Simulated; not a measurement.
Silicon, its oxide and volatile SiO: active and passive oxidation, oxide removal in vacuum and hydrogen. Which input was changed? Computed by a small Python program. Command: `OMP_NUM_THREADS=1 python calculate.py 3031433 3031434 out.jsonl sioeq which`. One thread of a shared host (Intel(R) Xeon(R) Processor @ 2.30GHz), about 0.05 s of CPU time with the checks.

Ideal gases, pure solids, standard pressure 1e5 Pa; N_Si = 49.9 atoms/nm^3, N_ox = 22.1 SiO2/nm^3, masses SiO 44.085 u and O2 31.998 u.

Inputs (values chosen for the exercise, modelled on the Si-O-H system):
```
quantity,value,unit
dH of Si + SiO2 -> 2 SiO(g),694,kJ/mol
dS of Si + SiO2 -> 2 SiO(g),335,J/(mol K)
temperature T,1260,K
total pressure p,1,Pa
oxidant fraction y,5500,ppm
sticking coefficient s,0.004,-
oxide thickness d,2.9,nm
evaporation coefficient alpha of SiO,0.0032,-
```

Ambient: O2 at low pressure (molecular flow).

Constants: R = 8.314462618 J/(mol K); u = 1.6605390666e-27 kg; k_B = 1.380649e-23 J/K.

Method:
- At the Si/SiO2 contact p_eq(SiO) = 1e5 Pa x exp[-(dH - T dS)/(2 R T)]. Free evaporation: flux = alpha p_eq/sqrt(2 pi M k_B T); two SiO remove one SiO2, so the oxide thins at flux/(2 N_ox).
- Molecular flow: each O2 that sticks makes two SiO. The surface stays bare (active) while 2 s p_ox/sqrt(M_O2) < alpha p_eq/sqrt(M_SiO), so p_c = alpha p_eq sqrt(M_O2/M_SiO)/(2 s). Etch rate when active = 2 s x flux of O2/N_Si.
- p_ox = y p.

Task: One of these inputs alone was changed, within the range given: dS of Si + SiO2 -> 2 SiO(g) (280 to 390); temperature T (850 to 1680); total pressure p (0.5 to 2); evaporation coefficient alpha of SiO (0.0016 to 0.0064). Which one, and to what value?

Results:
```
run,p_ox/p_c,"etch rate at min(p_ox, p_c) (nm/min)",time to remove the oxide in vacuum (s)
before,0.06977960,0.6942255,15.49169
after,0.06182473,0.6150838,15.49169
```

Result:

Each candidate set to reproduce p_ox/p_c, and what it then gives:
```
candidate,range searched,value needed,"etch rate at min(p_ox, p_c) (nm/min)",time to remove the oxide in vacuum (s)
dS of Si + SiO2 -> 2 SiO(g) (J/(mol K)),280 to 390,337.0,0.69423,13.726
temperature T (K),850 to 1680,1265,0.69296,13.751
total pressure p (Pa),0.5 to 2,0.8860,0.61508,15.492
evaporation coefficient alpha of SiO,0.0016 to 0.0064,0.003612,0.69423,13.726
```

Only total pressure p fits every result: it went from 1 to 0.886 Pa. The next best candidate, temperature T, misses one result by 13 %.

Caution: real oxides go by voids that nucleate and spread, which takes longer than uniform thinning.
